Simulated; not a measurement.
Worked calculation: photoconductance decay in a wafer: bulk and surface recombination modes, and iron detection by pair splitting. Computed by a small Python program that keeps every step. Command: `OMP_NUM_THREADS=1 python calculate.py 3113307 3113308 out.jsonl pcd walk`. One thread of a shared host (Intel(R) Xeon(R) Processor @ 2.30GHz), about 0.01 s of CPU time with the checks. Intermediate numbers are printed to about 7 digits and carried at full precision; extremes and crossings named in words are read from the listed rows.

Both faces of the wafer have the same S; injection is low and all coefficients are constant. x runs from -W/2 to W/2.

Inputs (values chosen for the exercise, modelled on p-type silicon):

| quantity | value | unit |
|---|---|---|
| thickness W | 725 | micrometre |
| diffusivity D | 23.5 | cm^2/s |
| bulk lifetime tau_b without iron | 1400 | microsecond |
| surface recombination velocity S | 690 | cm/s |
| absorption coefficient alpha | 210 | 1/cm |
| iron density [Fe] | 5.7e+11 | 1/cm^3 |
| electron cross section of Fe_i | 1.3e-14 | cm^2 |
| effective electron cross section of FeB | 3.1e-16 | cm^2 |
| thermal velocity v_th | 1.1e+07 | cm/s |
| boron density N_A | 7.5e+15 | 1/cm^3 |
| storage temperature T | 310 | K |

Constants: k_B = 8.617333262e-05 eV/K.

## Newton steps for the first mode

h = S W/(2 D). Solve f(b) = b sin b - h cos b = 0 from b = (pi/2) sqrt(h/(h + pi^2/4)), with f'(b) = (1 + h) sin b + b cos b; four steps.

h = 1.064362

Steps:

| step | b | residual f(b) |
|---|---|---|
| 0 | 0.8623205 | -3.774878e-02 |
| 1 | 0.8800540 | 2.071569e-04 |
| 2 | 0.8799577 | 5.904190e-09 |
| 3 | 0.8799577 | 0 |
| 4 | 0.8799577 | 0 |

## Decay rates of the even modes

Even modes cos(a x) obey b tan b = S W/(2 D) with b = a W/2, odd modes sin(a x) obey -b cot b = S W/(2 D); each decays at the rate 1/tau_b + D a^2.

The first four even modes: b, surface rate and decay time:

| n | b_n | surface rate D a^2 (1/s) | decay time (microsecond) |
|---|---|---|---|
| 0 | 0.879958 | 13848 | 68.67228 |
| 1 | 3.441532 | 211814 | 4.70525 |
| 2 | 6.446808 | 743261 | 1.34413 |
| 3 | 9.535934 | 1626216 | 0.61465 |

## Effective lifetime

tau_eff is the decay time of the first mode. The surface time is 1/(D a^2) of that mode; shortcuts for it are W/(2 S), W^2/(pi^2 D) and their sum, whose error is sum/surface time - 1.

tau_eff = 68.67228 microsecond

surface time = 72.21452 microsecond

W/(2 S) = 52.53623 microsecond

W^2/(pi^2 D) = 22.66253 microsecond

error of the sum = 4.132469 %

tau_eff/tau_b = 0.04905163

tau_eff is only 0.049 of tau_b, so it understates the bulk lifetime.

## Weights of the modes

Light from one face makes n(x, 0) proportional to exp(-alpha (x + W/2)). Only even modes carry the thickness average: weight c_n = [sin b/b] int n cos(a x) dx / (int cos^2(a x) dx x mean n), with int exp(-alpha (x + W/2)) cos(a x) dx = [alpha cos b (1 - E) + a sin b (1 + E)]/(alpha^2 + a^2), E = exp(-alpha W), and int cos^2 = W/2 + sin(2 b)/(2 a).

weights c_0 to c_5: 0.8057616  0.1434762  0.0322904  0.0101406  0.0039762  0.0018254

## The decay curve

Mean density = sum_n c_n exp(-t/tau_n) over 60 modes; the local decay time is -1/(d ln n/dt).

Decay:

| t / (W^2/(pi^2 D)) | t (microsecond) | mean density/start | local decay time (microsecond) |
|---|---|---|---|
| 0.02 | 0.45325 | 0.9600530 | 13.90853 |
| 0.05 | 1.13313 | 0.9210154 | 18.81155 |
| 0.10 | 2.26625 | 0.8744815 | 24.93444 |
| 0.20 | 4.53251 | 0.8101670 | 34.53989 |
| 0.50 | 11.33127 | 0.6961132 | 54.82286 |
| 1.00 | 22.66253 | 0.5804369 | 66.85353 |
| 2.00 | 45.32506 | 0.4164601 | 68.65121 |

The local decay time goes from 13.9 to 68.7 microsecond against tau_eff = 68.7. Early on higher modes speed the decay, so a fit must start late.

## Iron from pair splitting

Low-injection rates add: 1/tau = 1/tau_eff + v_th sigma [Fe], with sigma of FeB before and of Fe_i after the pairs are split; [Fe] = C (1/tau_after - 1/tau_before), C = 1/(v_th (sigma_i - sigma_FeB)); a 1 % change needs about [Fe] = 0.01 C/tau_eff. The value for FeB is an effective one that includes re-emission from its level.

lifetime with pairs = 60.58544 microsecond

lifetime after splitting = 10.40887 microsecond

factor C = 7.163837e+12 microsecond/cm^3

drop of the lifetime = 82.81952 %

[Fe] for a 1 % change at this tau_eff = 1.043192e+09 1/cm^3

The other recombination paths cancel in the difference of rates, but they set how large the change is: 83 % is easy to see.

## Pairs form again

Association time tau_a = 5.7e5 (T/N_A) exp(0.66 eV/(k_B T)) s with T in K and N_A in 1/cm^3 (an empirical form); the unpaired share is exp(-t/tau_a).

tau_a = 21.08018 min

time until 5 % have paired = 64.87632 s

time until 99 % have paired = 1.617964 h

Checks made by the program: Newton steps against bracketing (relative difference below 1e-10); sum of 400 weights (relative difference 8e-09).
